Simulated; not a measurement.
# Changing the temperature T

Model: heavy doping: band filling, gap narrowing, band tails and the effective intrinsic density. Computed by a small Python program. Command: `OMP_NUM_THREADS=1 python calculate.py 3028705 3028706 out.jsonl gapnarrow sweep`. One thread of a shared host (Intel(R) Xeon(R) Processor @ 2.30GHz), about 0.05 s of CPU time with the checks.

An n-type crystal above its Mott density, with all dopants ionised: n = N_D - N_A, ionised centres N_I = N_D + N_A. Valleys are taken as spherical with mass m_e.

Inputs (values chosen for the exercise, modelled on GaN): gap E_g = 3.46 eV; electron mass m_e = 0.206 m_0; valleys M_c = 1; hole mass m_h = 1.41 m_0; dielectric constant eps = 9.18; donor density N_D = 1.8e+19 cm^-3; compensation ratio N_A/N_D = 0.1.

Conduction band: non-parabolic (Kane).

Constants: a_0 = 0.529177210903 angstrom; Ry = 13.605693123 eV; k_B = 8.617333262e-05 eV/K; hbar^2/(2 m_0) = 3.80998212 eV angstrom^2; e = 1.602176634e-19 C; eps_0 = 8.8541878128e-12 F/m; e^2/(4 pi eps_0) = 14.39964548 eV angstrom.

Method:
- n = N_D (1 - ratio); Ry* = Ry m_e/eps^2, a* = a_0 eps/m_e; r_s = (3/(4 pi n))^(1/3)/a*; k_F = (3 pi^2 n/M_c)^(1/3); Mott density (0.26/a*)^3.
- n = M_c (1/(2 pi^2)) (m_e/(hbar^2/2m_0))^(3/2) int sqrt(E (1 + aE)) (1 + 2 aE) f dE with a = (1 - m_e)^2/E_g, f = 1/(1 + exp((E - E_F)/k_B T)); trapezoid rule in t = sqrt(E/k_B T), step 0.02 up to 12; E_F by bisection from the band edge.
- At T = 0, E_F (1 + a E_F) = (hbar^2/2m_0) k_F^2/m_e; dn/dE_F uses f (1 - f)/k_B T in place of f.
- Screening: q^2 = (e/(eps eps_0)) dn/dE_F. Exchange lowers the conduction band by (1/pi) k_F e^2/(4 pi eps_0 eps) (T = 0 Hartree-Fock at k_F, taken as a rigid shift). Screening raises the valence band by (q/2) e^2/(4 pi eps_0 eps) (static Coulomb hole). The narrowing is the sum; electron correlation and carrier-ion shifts are left out. Root-mean-square potential of randomly placed ions: V_rms = (e^2/(4 pi eps_0 eps)) sqrt(2 pi N_I/q).
- Absorption edge of a direct gap, from the valence band at k_F (T = 0 value) to the Fermi level: E_g - narrowing + E_F + (hbar^2/2m_0) k_F^2/m_h, k_F = (3 pi^2 n)^(1/3); the shift is the edge less E_g. n p/n_i^2 = exp(narrowing/k_B T) x (n/N) exp(-E_F/k_B T), N being the limit of n exp(-E_F/k_B T) far below the edge (taken at E_F = -12 k_B T); apparent narrowing = k_B T ln(n p/n_i^2).

One run for each value; columns: (1) temperature T (K); (2) E_F above the band edge (meV); (3) screening length 1/q (angstrom); (4) apparent narrowing (meV); (5) gap narrowing (meV):
```
(1)     (2)     (3)     (4)     (5)
60   110.86  15.093   2.637  91.047
83   110.66  15.106   7.910  91.004
120  110.20  15.136  14.819  90.901
160  109.50  15.183  20.750  90.739
220  108.02  15.290  27.563  90.378
310  104.73  15.537  34.647  89.564
430   98.21  16.004  40.534  88.091
```

Describe and explain the trends.

Over the rows, E_F above the band edge (meV) falls from 111 to 98.2 (exponent d ln y / d ln x -0.0056 between the first rows and -0.20 between the last); screening length 1/q (angstrom) rises from 15.1 to 16.0 (exponent d ln y / d ln x 0.0026 between the first rows and 0.091 between the last); apparent narrowing (meV) rises from 2.64 to 40.5 (exponent d ln y / d ln x 3.4 between the first rows and 0.48 between the last). At the low end the exponent of screening length 1/q is 0.00, close to 0: degenerate screening does not depend on T.  Left out: 600 (E_F is less than 2 k_B T above the edge).

Caution (all rows): the screening length is well below a*, where static Thomas-Fermi screening overstates the Coulomb hole.
